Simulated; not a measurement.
Worked calculation: silicon, its oxide and volatile SiO: active and passive oxidation, oxide removal in vacuum and hydrogen. Computed by a small Python program that keeps every step. Command: `OMP_NUM_THREADS=1 python calculate.py 3017487 3017488 out.jsonl sioeq walk`. One thread of a shared host (Intel(R) Xeon(R) Processor @ 2.30GHz), about 0.01 s of CPU time with the checks. Intermediate numbers are printed to about 5 digits and carried at full precision; extremes and crossings named in words are read from the listed rows.

Ideal gases, pure solids, standard pressure 1e5 Pa; N_Si = 49.9 atoms/nm^3, N_ox = 22.1 SiO2/nm^3, masses SiO 44.085 u and O2 31.998 u.

Inputs (values chosen for the exercise, modelled on the Si-O-H system):

| quantity | value | unit |
|---|---|---|
| dH of Si + SiO2 -> 2 SiO(g) | 698.8 | kJ/mol |
| dS of Si + SiO2 -> 2 SiO(g) | 329 | J/(mol K) |
| temperature T | 1160 | K |
| total pressure p | 100000 | Pa |
| oxidant fraction y | 170 | ppm |
| gas diffusivity of the oxidant at 273 K and 1e5 Pa | 0.24 | cm^2/s |
| diffusivity ratio D(SiO)/D(oxidant) | 0.74 | - |
| boundary layer delta | 0.21 | cm |
| oxide thickness d | 0.71 | nm |
| evaporation coefficient alpha of SiO | 0.015 | - |

Ambient: O2 in an inert gas.

Constants: R = 8.314462618 J/(mol K); u = 1.6605390666e-27 kg; k_B = 1.380649e-23 J/K; e = 1.602176634e-19 C; N_A = 6.02214076e+23 1/mol.

## SiO pressure over Si and SiO2

At the Si/SiO2 contact p_eq(SiO) = 1e5 Pa x exp[-(dH - T dS)/(2 R T)]. Free evaporation: flux = alpha p_eq/sqrt(2 pi M k_B T); two SiO remove one SiO2, so the oxide thins at flux/(2 N_ox).

p_eq(SiO) = 0.0072328 Pa

evaporation flux = 1.2641 1/(nm^2 s)

thinning rate = 0.028598 nm/s

time to remove the oxide in vacuum = 24.827 s

p_eq rises a decade for each 74 K. Caution: real oxides go by voids that nucleate and spread, which takes longer than uniform thinning.

## Active or passive

At the Si/SiO2 contact p_eq(SiO) = 1e5 Pa x exp[-(dH - T dS)/(2 R T)]. Wagner's model: across one boundary layer the oxidant flows in and SiO out, 2 Si + O2 -> 2 SiO, so p_SiO(surface) = 2 p_ox/ratio of diffusivities. Oxide forms when this reaches p_eq: p_c = (1/2) [D(SiO)/D(ox)] p_eq. D = D0 (T/273)^1.75 (1e5/p); etch rate when active = 2 D p_ox/(delta k_B T N_Si). The oxidant pressure at the surface is taken as zero. p_ox = y p.

oxidant pressure p_ox = 17 Pa

critical pressure p_c = 0.0026761 Pa

p_ox/p_c = 6352.5

etch rate at min(p_ox, p_c) = 0.057750 nm/min

temperature above which the surface stays bare = 1529.8 K

Passive: oxide covers the surface; the rate given is the largest active one, reached just below p_c.

## Removing the oxide in this ambient

The net loss of SiO is the evaporation flux alpha p_eq/sqrt(2 pi M k_B T) in series with diffusion, D(SiO) p_eq/(delta k_B T) with D(SiO) = ratio x D0 (T/273)^1.75 (1e5/p), less the oxidant supply, p_ox/p_c times that diffusion flux; time = 2 N_ox d/flux; none if the net flux is not positive (shown as 0).

net flux of SiO = 0 1/(nm^2 s)

bake time = 0 s

The oxide cannot be removed at this T.

## The boundary against temperature

The formulas are those given above.

Boundary:

| T (K) | p_eq(SiO) (Pa) | p_c (Pa) | p_c/p (ppm) | largest etch rate, at p_ox = p_c (nm/min) | state at p_ox |
|---|---|---|---|---|---|
| 973 | 6.8481e-06 | 2.5338e-06 | 2.5338e-05 | 4.7925e-05 | passive |
| 1048 | 1.5063e-04 | 5.5732e-05 | 5.5732e-04 | 1.1145e-03 | passive |
| 1123 | 2.1925e-03 | 8.1122e-04 | 8.1122e-03 | 1.7086e-02 | passive |
| 1198 | 2.2822e-02 | 8.4441e-03 | 8.4441e-02 | 1.8668e-01 | passive |
| 1273 | 1.8025e-01 | 6.6693e-02 | 6.6693e-01 | 1.5432e+00 | passive |
| 1348 | 1.1312e+00 | 4.1854e-01 | 4.1854e+00 | 1.0109e+01 | passive |
| 1423 | 5.8494e+00 | 2.1643e+00 | 2.1643e+01 | 5.4441e+01 | passive |
| 1498 | 2.5659e+01 | 9.4937e+00 | 9.4937e+01 | 2.4818e+02 | passive |

From 973 to 1498 K the tolerated oxidant rises by 6.6 decades, with the slope dH/2 = 3.62 eV. The given ambient is active in 0 of the eight rows. At 973 K a bare surface needs under 2.5e-6 Pa of oxidant, which is why cool epitaxy needs ultraclean gas, low pressure or high vacuum.

Checks made by the program: van 't Hoff slope (relative difference below 1e-10).
